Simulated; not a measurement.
Heavy doping: band filling, gap narrowing, band tails and the effective intrinsic density. From one set of inputs to another, one input at a time. Computed by a small Python program. Command: `OMP_NUM_THREADS=1 python calculate.py 3009255 3009256 out.jsonl gapnarrow ladder`. One thread of a shared host (Intel(R) Xeon(R) Processor @ 2.30GHz), about 0.04 s of CPU time with the checks.

An n-type crystal above its Mott density, with all dopants ionised: n = N_D - N_A, ionised centres N_I = N_D + N_A. Valleys are taken as spherical with mass m_e.

The inputs printed are set A. Set A is modelled on InP; the values taken over come from a set modelled on ZnO. Inputs not listed in the table keep their values of set A, so the rows need not describe a real material.

Inputs (values chosen for the exercise, modelled on InP):
```
quantity                      value   unit
gap E_g                        1.37     eV
electron mass m_e            0.0801    m_0
valleys M_c                       1      -
hole mass m_h                   0.6    m_0
dielectric constant eps        12.3      -
donor density N_D           8.1e+18  cm^-3
compensation ratio N_A/N_D        0      -
temperature T                   150      K
```

Conduction band: parabolic.

Constants: a_0 = 0.529177210903 angstrom; Ry = 13.605693123 eV; k_B = 8.617333262e-05 eV/K; hbar^2/(2 m_0) = 3.80998212 eV angstrom^2; e = 1.602176634e-19 C; eps_0 = 8.8541878128e-12 F/m; e^2/(4 pi eps_0) = 14.39964548 eV angstrom.

Method:
- n = N_D (1 - ratio); Ry* = Ry m_e/eps^2, a* = a_0 eps/m_e; r_s = (3/(4 pi n))^(1/3)/a*; k_F = (3 pi^2 n/M_c)^(1/3); Mott density (0.26/a*)^3.
- n = M_c (1/(2 pi^2)) (m_e/(hbar^2/2m_0))^(3/2) int sqrt(E) f dE, f = 1/(1 + exp((E - E_F)/k_B T)); trapezoid rule in t = sqrt(E/k_B T), step 0.02 up to 12; E_F by bisection from the band edge.
- At T = 0, E_F = (hbar^2/2m_0) k_F^2/m_e; dn/dE_F uses f (1 - f)/k_B T in place of f.
- Screening: q^2 = (e/(eps eps_0)) dn/dE_F. Exchange lowers the conduction band by (1/pi) k_F e^2/(4 pi eps_0 eps) (T = 0 Hartree-Fock at k_F, taken as a rigid shift). Screening raises the valence band by (q/2) e^2/(4 pi eps_0 eps) (static Coulomb hole). The narrowing is the sum; electron correlation and carrier-ion shifts are left out. Root-mean-square potential of randomly placed ions: V_rms = (e^2/(4 pi eps_0 eps)) sqrt(2 pi N_I/q).
- Absorption edge of a direct gap, from the valence band at k_F (T = 0 value) to the Fermi level: E_g - narrowing + E_F + (hbar^2/2m_0) k_F^2/m_h, k_F = (3 pi^2 n)^(1/3); the shift is the edge less E_g. n p/n_i^2 = exp(narrowing/k_B T) x (n/N) exp(-E_F/k_B T), N being the limit of n exp(-E_F/k_B T) far below the edge (taken at E_F = -12 k_B T); apparent narrowing = k_B T ln(n p/n_i^2).

Each row keeps all changes above it:
```
input moved                   from       to  E_F above the band edge (meV)  V_rms (meV)  apparent narrowing (meV)
set A                            -        -                         182.86        47.33                    -93.71
donor density N_D (cm^-3)  8.1e+18  9.5e+19                         947.66       131.89                   -787.94
hole mass m_h (m_0)            0.6    0.782                         947.66       131.89                   -787.94
dielectric constant eps       12.3     7.98                         947.66       182.45                   -734.31
electron mass m_e (m_0)     0.0801    0.278                         272.59       133.73                    -37.99
gap E_g (eV)                  1.37     3.34                         272.59       133.73                    -37.99
```

Where does the difference come from?

E_F above the band edge goes from 183 to 273, a factor 1.49 in all. The largest single move comes from donor density N_D (a factor 5.18), and electron mass m_e works against it (a factor 0.288). V_rms goes from 47.3 to 134, a factor 2.83 in all. The largest single move comes from donor density N_D (a factor 2.79), and electron mass m_e works against it (a factor 0.733). Apparent narrowing goes from -93.7 to -38.0, +55.7 in all. The largest single move comes from electron mass m_e (+696), and donor density N_D works against it (-694). The single moves hold for this order of the switches; the total does not depend on the order.

Caution (all rows): the screening length is well below a*, where static Thomas-Fermi screening overstates the Coulomb hole. Caution (rows set A, donor density N_D, hole mass m_h, dielectric constant eps, electron mass m_e): E_F exceeds a tenth of the gap, so the parabolic band overstates it, by tens of per cent once E_F nears E_g; higher valleys may fill as well.

Extremes, crossings and ranges named in words are read from the listed rows.
